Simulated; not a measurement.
From G(o) - G(m) back to film thickness h: competing polymorphs of an oxide film: bulk, surface, grain-boundary, dopant and field terms. Computed by a small Python program. Command: `OMP_NUM_THREADS=1 python calculate.py 3030196 3030197 out.jsonl polymorph inv`. One thread of a shared host (Intel(R) Xeon(R) Processor @ 2.30GHz), about 0.01 s of CPU time with the checks.

Phases: monoclinic m (reference), polar orthorhombic o, tetragonal t. Free energies per formula unit (f.u.); 1 J/m^2 x angstrom^3/nm = 6.241509 meV.

Inputs (values chosen for the exercise, of the order of those of hafnia and zirconia):
```
quantity                                    value          unit
energy of the polar phase o over m           50.7      meV/f.u.
energy of the tetragonal phase t over m       129      meV/f.u.
entropy of o over m                        0.0087  meV/(f.u. K)
entropy of t over m                         0.048  meV/(f.u. K)
surface energy of m                          2.72         J/m^2
surface energy of o                          2.27         J/m^2
surface energy of t                          2.07         J/m^2
grain-boundary energy over surface energy    0.79             -
volume per formula unit Omega                34.2    angstrom^3
grain radius R                                 14            nm
temperature T                                 300             K
dopant content x                              5.4             %
shift of o per % of dopant                   -2.6      meV/f.u.
shift of t per % of dopant                    -14      meV/f.u.
```

Geometry: columnar grains in a film.

Method. Bulk term b = H - T S + (shift) x, zero for m. The undoped bulk turns from m to t at T = H_t/S_t. Area per volume: A = 2/h + f_b/R (two free faces; the side wall 2/R is shared by two grains and carries f_b gamma); G = b + gamma Omega A.

Question. A run gave the result below. Find the film thickness h, known to lie between 26 and 38 nm.

G(o) - G(m) = 22.29763 meV/f.u.

Answer.

Each step takes the trial c = (a f_b - b f_a)/(f_b - f_a), f being the result less the target and a, b, c the logarithms of the listed values; c replaces end b, the old b replaces a if the sign of f changed, and otherwise f_a is halved.

Scan of the range:
```
film thickness h (nm)  G(o) - G(m) (meV/f.u.)
26.0                                  21.2407
27.7                                  21.6941
29.5                                  22.1173
31.4                                  22.5114
33.5                                  22.8949
35.7                                  23.2483
38.0                                  23.5740
```

False position (Illinois rule, in the logarithm of the input) inside the bracket:
```
step    end a    end b    trial  G(o) - G(m) (meV/f.u.)
1     29.5000  31.4000  30.3547                 22.3007
2     29.5000  30.3547  30.3263                 22.2948
3     30.3547  30.3263  30.3400                 22.2976
4     30.3263  30.3400  30.3400                 22.2976
```

G(o) - G(m) rises at every point of a 13-point scan of the range (every second point is shown), so one value fits; it is bracketed by 29.5 and 31.4. Answer: film thickness h = 30.34 nm.

Caution: this is an equilibrium ranking; real films often keep the phase that nucleates first on cooling from t.
